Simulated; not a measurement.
Six-band k.p model of the valence band of a wurtzite crystal: sweeps and comparisons. A value that a table varies takes the place of the one given here.

At k = 0: E1 = D1c + D2c + Te + Le (pure HH); E2, E3 = Le + u +/- sqrt(u^2 + 2 D3c^2), u = (D1c - D2c + Te)/2, D1c = Dcr, D2c = D3c = Dso/3. The weight of LH in state 2 is fL = (E2 - Le)^2/((E2 - Le)^2 + 2 D3c^2). Relative strengths of transitions to the conduction band: for E perpendicular to c (TE) 1/2, fL/2, (1 - fL)/2; for E along c (TM) 0, 1 - fL, fL, with one momentum element for both directions.

Strain of a c-plane layer: exx = eyy = e_par, ezz = -2 (C13/C33) e_par; Le = D1 ezz + D2 (exx + eyy), Te = D3 ezz + D4 (exx + eyy).

Conduction edge: Ec = (top of the unstrained valence band) + Eg + (a1 + D1) ezz + (a2 + D2)(exx + eyy).
Constants: kB = 8.617333262e-05 eV/K.

Inputs chosen for the exercise (near those of GaN; not measured data):
- Dcr = 0.0185 eV (crystal-field splitting)
- Dso = 0.0173 eV (spin-orbit splitting)
- Eg = 3.488 eV (direct gap at Gamma from the top of the unstrained valence band)
- a1 = -5.05 eV (gap potential along c)
- a2 = -11.59 eV (gap potential in the plane)
- D1 = -3.83 eV
- D2 = 4.69 eV
- D3 = 7.85 eV
- D4 = -4.04 eV
- C13 = 103 GPa
- C33 = 408 GPa
- T = 300 K (temperature)
- e_par = -0.0172 (exx = eyy of a c-plane layer)

## Strain and the order of the valence edges

Edges from the unstrained top. Degree of polarisation (TE - TM)/(TE + TM), each state weighted by exp(E/kT) alone (equal densities of states).

Results:

| e_par (%) | E1 (meV) | E2 (meV) | E3 (meV) | fL | lowest transition (eV) | polarisation |
|---|---|---|---|---|---|---|
| -2.00 | 14.6 | 3.3 | -250.8 | 0.999 | 3.6597 | 0.998 |
| -1.50 | 10.9 | -0.2 | -194.3 | 0.998 | 3.6168 | 0.996 |
| -1.00 | 7.3 | -3.7 | -137.9 | 0.996 | 3.5739 | 0.985 |
| -0.50 | 3.6 | -7.0 | -81.7 | 0.988 | 3.5309 | 0.898 |
| 0.00 | 0.0 | -7.6 | -28.2 | 0.808 | 3.4880 | 0.336 |
| 0.50 | -3.6 | 33.7 | -16.5 | 0.027 | 3.4078 | -0.658 |
| 1.00 | -7.3 | 89.5 | -19.4 | 0.006 | 3.3054 | -0.957 |
| 1.50 | -10.9 | 145.8 | -22.9 | 0.002 | 3.2024 | -0.994 |
| 2.00 | -14.6 | 202.3 | -26.4 | 0.001 | 3.0994 | -0.998 |

E1 = E2 requires Dcr + Te = 0, which here falls at e_par = 0.15 %, inside the sweep: state 1 is on top for smaller e_par and state 2 beyond. The polarisation goes from +1.00 to -1.00 and changes sign between 0.00 and 0.50 %; the lowest transition moves by -140 meV per 1 % on average.

## Crystal field against spin-orbit coupling

No strain; Dcr is varied.

Results:

| Dcr (meV) | Dcr/Dso | E1 (meV) | E2 (meV) | E3 (meV) | E1 - E2 (meV) | E1 - E3 (meV) | fL |
|---|---|---|---|---|---|---|---|
| -46.1 | -2.66 | -40.3 | 1.3 | -53.1 | -41.6 | 12.8 | 0.023 |
| -23.1 | -1.34 | -17.3 | 2.1 | -31.0 | -19.5 | 13.7 | 0.065 |
| -11.5 | -0.66 | -5.7 | 3.2 | -20.5 | -9.0 | 14.8 | 0.137 |
| -5.8 | -0.34 | 0.0 | 4.2 | -15.8 | -4.2 | 15.7 | 0.211 |
| 0.0 | 0.00 | 5.8 | 5.8 | -11.5 | 0.0 | 17.3 | 0.333 |
| 5.8 | 0.34 | 11.6 | 8.2 | -8.1 | 3.4 | 19.7 | 0.501 |
| 11.5 | 0.66 | 17.3 | 11.5 | -5.8 | 5.8 | 23.0 | 0.666 |
| 23.1 | 1.34 | 28.9 | 20.6 | -3.2 | 8.3 | 32.1 | 0.864 |
| 46.1 | 2.66 | 51.9 | 41.9 | -1.6 | 9.9 | 53.5 | 0.964 |

At Dcr = 0 the cubic pattern returns: E1 = E2, E3 lies Dso = 17.3 meV lower and fL = 0.333 (1/3). For large positive Dcr, E1 - E2 tends to 2 Dso/3 = 11.5 meV (last row 9.9) and state 2 turns LH-like; for negative Dcr state 2 rises to the top and turns CH-like (98 % in the first row). In every row the two splittings add up to Dcr + Dso and multiply to (2/3) Dcr Dso.

## What each parameter does

Splittings at k = 0 under the strain, fL and the lowest transition. Each row changes one parameter from the base and keeps the others.

Results:

| case | E1 - E2 (meV) | E1 - E3 (meV) | fL | lowest transition (eV) |
|---|---|---|---|---|
| base | 11.23 | 231.72 | 0.9986 | 3.6357 |
| e_par = -0.02064 | 11.28 | 273.10 | 0.9990 | 3.6652 |
| D1 = -3.064 eV | 11.23 | 231.72 | 0.9986 | 3.6357 |
| D4 = -4.848 eV | 11.27 | 259.48 | 0.9989 | 3.6079 |
| C33 = 489.6 GPa | 11.21 | 220.37 | 0.9985 | 3.6544 |
| C13 = 123.6 GPa | 11.25 | 245.33 | 0.9988 | 3.6133 |
| D2 = 3.752 eV | 11.23 | 231.72 | 0.9986 | 3.6357 |
| a2 = -13.908 eV | 11.23 | 231.72 | 0.9986 | 3.7154 |
| Dso = 0.01384 eV | 9.03 | 230.45 | 0.9991 | 3.6357 |

The largest shifts from the base row, up to three for each result and ties (the steps differ in size, so this ranks the rows, not the parameters). E1 - E2 (meV): Dso -2.20, e_par +0.05, D4 +0.03; unchanged at the printed digits by D1, D2 and a2. E1 - E3 (meV): e_par +41.38, D4 +27.76, C13 +13.62; unchanged at the printed digits by D1, D2 and a2. fL: Dso +0.0005, e_par +0.0004, D4 +0.0003; unchanged at the printed digits by D1, D2 and a2. lowest transition (eV): a2 +0.0797, e_par +0.0295, D4 -0.0278; unchanged at the printed digits by D1, D2 and Dso. D1 and D2 shift all valence edges and the conduction edge alike, so they drop out of splittings and transitions.

(a small program, `OMP_NUM_THREADS=1 python calculate.py 1080160 1080161 out.jsonl`, Intel(R) Xeon(R) Processor @ 2.30GHz, 1 thread, shared host, about 0.01 s.)
